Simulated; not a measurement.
# Charge stability of a double quantum dot, constant-interaction model with a charge sensor: a scan of gate 1

Capacitance matrix C = [[C1, -Cm], [-Cm, C2]], C1 = G1 + X1 + Cm + L1, C2 = G2 + X2 + Cm + L2. Gate charges n1 = (G1 V1 + X1 V2)/q, n2 = (X2 V1 + G2 V2)/q. The state (N1, N2) has U = (1/2) d^T E d with d = (N1 - n1, N2 - n2) and E = q^2 C^(-1). Leads at 0 V; no tunnel coupling, spin or level spacing. The sensor reads s1 <N1> + s2 <N2>.

Thermal means over all states within two electrons of the gate charges.

Values chosen for this exercise: gate 1 to dot 1 G1 = 5.4 aF; gate 2 to dot 2 G2 = 7.2 aF; gate 2 to dot 1 X1 = 1.4 aF; gate 1 to dot 2 X2 = 0.96 aF; between the dots Cm = 11 aF; dot 1 to leads and ground L1 = 41 aF; dot 2 to leads and ground L2 = 42 aF; sensor weight of dot 1 s1 = 0.78; sensor weight of dot 2 s2 = 0.25; temperature T = 1.1 K; voltage of gate 2 V2 = 2.55 mV.

Constants: q = 1.602176634e-19 C, kB = 1.380649e-23 J/K, Vt = kB T/q. Results are converted to the units shown.

A scan of gate 1:

| V1 (mV) | <N1> | <N2> | sensor | N1 of the ground state | N2 of the ground state |
|---|---|---|---|---|---|
| 6.94 | 0.002 | 0.0002 | 0.001 | 0 | 0 |
| 12.6 | 0.363 | 0.0010 | 0.283 | 0 | 0 |
| 18.2 | 0.995 | 0.0001 | 0.776 | 1 | 0 |
| 23.8 | 1.000 | 0.0004 | 0.780 | 1 | 0 |
| 29.5 | 1.000 | 0.0028 | 0.781 | 1 | 0 |
| 35.1 | 1.001 | 0.0196 | 0.786 | 1 | 0 |
| 40.7 | 1.203 | 0.1003 | 0.963 | 1 | 0 |
| 46.4 | 1.981 | 0.0148 | 1.549 | 2 | 0 |
| 52 | 2.000 | 0.0352 | 1.569 | 2 | 0 |
| 57.6 | 2.000 | 0.2065 | 1.612 | 2 | 0 |
| 63.3 | 2.000 | 0.6587 | 1.725 | 2 | 1 |
| 68.9 | 2.012 | 0.9224 | 1.800 | 2 | 1 |
| 74.6 | 2.462 | 0.6841 | 2.092 | 2 | 1 |

What does the table show?

The ground state changes 3 time(s) between the rows listed: (0,0) to (1,0); (1,0) to (2,0); (2,0) to (2,1). Adding to dot 1 moves the sensor by s1 = 0.78, adding to dot 2 by s2 = 0.25, and a shift from dot 2 to dot 1 by 0.530. Far from triple points dot 1 gains an electron about every q/(G1 + X2 Cm/C2) = 28.8 mV.

A small program, `OMP_NUM_THREADS=1 python calculate.py 2470015 2470016 out.jsonl`; Intel Xeon 2.30GHz, shared host, one thread, about 0.01 s.
